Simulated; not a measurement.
# p-channel MOS with a buried SiGe layer: buried and surface channels, step by step

A small program, `OMP_NUM_THREADS=1 python calculate.py 2042198 2042199 out.jsonl`; Intel Xeon 2.30GHz, shared host, one thread, about 0.02 s. Printed values are rounded.

Gate, insulator, undoped silicon cap (tc), undoped SiGe layer (tw), n-type body with full ionisation. One permittivity for all semiconductor layers. u is the upward band bending at the top of the SiGe layer, where the buried holes p2 sit as a sheet; the surface holes p1 sit at the insulator. Each sheet is one two-dimensional band: p = D Vt ln(1 + exp(eta)), D = m m0 q/(pi hbar^2). E0 = Eg - Vt ln(Nc/Nd) is the height of the Fermi level above the valence edge in the neutral body. Cox = eps0 eox/tox.

Parameters, values chosen for the exercise; band and dielectric values close to those of silicon:
```
symbol,value,unit,meaning
T,300,K,temperature
Eg,1.12,eV,band gap
eps_r,11.6,,relative permittivity
Nc,2.81e19,cm^-3,conduction-band density of states at T
eox,24.4,,relative permittivity of the gate insulator (close to zirconium oxide)
tox,4.5,nm,insulator thickness
Nd,4.7e16,cm^-3,donor density of the body below the channel
Vfb,0.7,V,flat-band voltage
x,0.45,,germanium fraction of the buried layer
kv,0.78,eV,valence-band offset per unit of x
tc,1.3,nm,silicon cap thickness
tw,11,nm,thickness of the SiGe layer
m1,0.51,m0,density-of-states mass of holes at the surface
m2,0.22,m0,density-of-states mass of holes in the SiGe
u1,70,cm^2/(V s),hole mobility at the surface
u2,300,cm^2/(V s),hole mobility in the SiGe
Eq,0.06,eV,"quantisation energy, taken equal in both channels"
Vg,-0.79,V,gate voltage
```

Constants: q = 1.602176634e-19 C, kB = 1.380649e-23 J/K, hbar = 1.054571817e-34 J s, m0 = 9.1093837015e-31 kg, Vt = kB T/q, eps0 = 8.8541878128e-14 F/cm where lengths are in cm. Results are converted to the units shown.

Range of the model: Fixed quantisation energies and sheet charges are rough: real levels rise with the field, and thin caps let the two channels merge.

## Starting value

u = 0.81 V.

u at the start = 0.81 V

## Iteration 1: new u

Depletion below the SiGe: u - Vt = q Nd W^2/(2 eps0 eps_r) + q Nd W tw/(eps0 eps_r); N_dep = Nd W; eta2 = (u + kv x - Eq - E0)/Vt; us = u + q (N_dep + p2) tc/(eps0 eps_r); eta1 = (us - Eq - E0)/Vt; Vg = Vfb - us - q (N_dep + p1 + p2)/Cox. Newton step u(new) = u - (Vg(u) - Vg)/s, s = dVg/du by central differences over 1e-6 V.

W = 135.669 nm
N_dep = 6.37644e11 cm^-2
p2 = 1.34517e13 cm^-2
us = 1.09572 V
p1 = 1.74913e13 cm^-2
Vg(u) = -1.44963 V
s = -25.4628
u after iteration 1 = 0.784094 V

## Iteration 2: new u

As before.

W = 133.240 nm
N_dep = 6.26227e11 cm^-2
p2 = 1.10851e13 cm^-2
us = 1.02159 V
p1 = 4.59791e12 cm^-2
Vg(u) = -0.865864 V
s = -17.3984
u after iteration 2 = 0.779734 V

## Course of the iteration

Stop when the step is below 1e-10 V, or after 40 iterations.

Course of the iteration:
```
iteration  u before the step (V)   step (V)
1                           0.81    -0.0259
2                       0.784094   -4.36e-3
3                       0.779734   -3.57e-4
4                       0.779377   -2.40e-6
5                       0.779375  -1.09e-10
6                       0.779375    < 1e-14
```

Converged in 6 iterations.

## Hole sheets and mean mobility

converged u = 0.779375 V

Depletion below the SiGe: u - Vt = q Nd W^2/(2 eps0 eps_r) + q Nd W tw/(eps0 eps_r); N_dep = Nd W; eta2 = (u + kv x - Eq - E0)/Vt; us = u + q (N_dep + p2) tc/(eps0 eps_r); eta1 = (us - Eq - E0)/Vt; Vg = Vfb - us - q (N_dep + p1 + p2)/Cox. Share p2/(p1 + p2); mean mobility (u1 p1 + u2 p2)/(p1 + p2); field in the cap q (N_dep + p2)/(eps0 eps_r).

p2 = 1.06558e13 cm^-2
p1 = 3.15956e12 cm^-2
share in the SiGe = 77.1302 %
mean mobility = 247.399 cm^2/(V s)
field in the cap = 1.75959 MV/cm
drop across the cap = 0.228747 V

The drop across the cap is 0.652 of the offset kv x = 0.351 eV, so the surface is the shallower well for holes.
